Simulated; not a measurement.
Inside a calculation. Model: transient enhanced diffusion after implantation: plus-n interstitials, dissolving clusters and loss to the surface. Computed by a small Python program that keeps every step. Command: `OMP_NUM_THREADS=1 python calculate.py 3013919 3013920 out.jsonl ted walk`. One thread of a shared host (Intel(R) Xeon(R) Processor @ 2.30GHz), about 0.01 s of CPU time with the checks. Intermediate numbers are printed to about 5 digits and carried at full precision; extremes and crossings named in words are read from the listed rows.

The implant leaves n Q interstitials in clusters at depth R_p. While clusters last they hold the free interstitials at a supersaturation S = C_I/C_I*; interstitials drain to the surface, and the part f_I of the dopant diffusion that uses interstitials speeds up in proportion to S.

Inputs (values chosen for the exercise, modelled on boron in silicon):
```
quantity                                        value      unit
dopant prefactor D0                              1.06    cm^2/s
dopant activation energy E                       3.48        eV
interstitial share f_I of the diffusion             1         -
prefactor of D_I C_I*                         1.2e+26  1/(cm s)
activation energy of D_I C_I*                    4.92        eV
prefactor S0 of the supersaturation           0.00014         -
energy E_S of the supersaturation                1.66        eV
implant dose Q                                4.2e+14    1/cm^2
interstitials kept per ion n                      1.5         -
depth of the damage R_p                           120        nm
surface recombination length L_s                  4.7        nm
starting width of the dopant profile sigma_0       25        nm
anneal (peak) temperature T                       825         C
ramp rate                                          50       C/s
```

Anneal: spike.

Constants: k_B = 8.617333262e-05 eV/K.

## Rates at the anneal temperature

D* = D0 exp(-E/(k_B T)); D_I C_I* = P0 exp(-E_I/(k_B T)); S = 1 + S0 exp(E_S/(k_B T)); flux to the surface J = D_I C_I* (S - 1)/(R_p + L_s); D/D* = f_I S + (1 - f_I)/S, taking vacancies as depleted to 1/S. 1 nm = 1e-7 cm. Temperatures in kelvin are T(C) + 273.15.

equilibrium diffusivity D* = 1.1335e-16 cm^2/s

D_I C_I* = 3159.8 1/(cm s)

supersaturation S = 5814.3

flux J = 1.4730e+12 1/(cm^2 s)

enhancement D/D* = 5814.3

## Duration and total effect at this temperature

The clusters last tau = n Q/J. If they dissolve fully at this T, the extra budget is (D/D* - 1) D* tau.

duration tau = 427.69 s

extra budget if complete = 2.8182e-10 cm^2

For f_I S well above 1 this is f_I n Q (R_p + L_s) D*/(D_I C_I*) = 2.82e-10 cm^2, which does not depend on S.

## The anneal

Spike: T rises from 600 C to the peak at the ramp rate and falls back at a third of that rate, without hold. Trapezoid rule with 4000 equal temperature steps each way. Integrate dN/dt = -J while N > 0 from N = n Q, and d(Dt)/dt = D* (D/D*) while N > 0, D* afterwards; sigma^2 = sigma_0^2 + 2 (Dt).

budget (Dt) with the transient = 2.7255e-12 cm^2

budget without it = 2.5713e-16 cm^2

share of interstitials left = 0.99436

final width sigma = 34.207 nm

width without the transient = 25.001 nm

99 % of the interstitials remain and will act in later steps. The budget is 10600 times the equilibrium one. Caution: at doses this high heavy ions amorphise the silicon, boron forms immobile clusters with interstitials, and loops may form; each changes the number of interstitials released. Caution: a constant S is a simplification: real clusters ripen, so S falls during the anneal; extrinsic diffusion, dopant clustering and the effect of the surface on the dopant profile are ignored.

## Complete anneals at different temperatures

Each row is isothermal and lasts just tau = n Q/J; total budget D* (D/D*) tau, equilibrium part D* tau; sigma^2 = sigma_0^2 + 2 (Dt).

Removing all clusters:
```
T (C)           S     tau (s)  total budget (cm^2)  equilibrium part (cm^2)  sigma (nm)
700    5.5334e+04  3.5718e+04           1.9900e-09               3.5963e-14      631.37
750    2.1032e+04  5.3436e+03           8.5986e-10               4.0883e-14      415.45
800    8.7488e+03  9.5426e+02           4.0177e-10               4.5923e-14      284.57
850    3.9351e+03  1.9866e+02           2.0090e-10               5.1053e-14      202.00
900    1.8950e+03  4.7277e+01           1.0659e-10               5.6247e-14      148.13
950    9.6899e+02  1.2652e+01           5.9573e-11               6.1480e-14      111.98
1000   5.2250e+02  3.7553e+00           3.4867e-11               6.6732e-14       87.17
1050   2.9540e+02  1.2218e+00           2.1265e-11               7.1985e-14       69.84
1100   1.7427e+02  4.3137e-01           1.3457e-11               7.7224e-14       57.59
```

tau falls by a factor 83000 from the first row to the last, with an activation energy near E_I - E_S = 3.26 eV. The total budget goes from 1.99e-9 to 1.35e-11 cm^2: a hotter anneal gives less diffusion, as D*/(D_I C_I*) falls with an energy E_I - E = 1.44 eV. This is why damage is removed hot and fast.

Checks made by the program: equilibrium budget against adaptive quadrature (relative difference 3e-07).
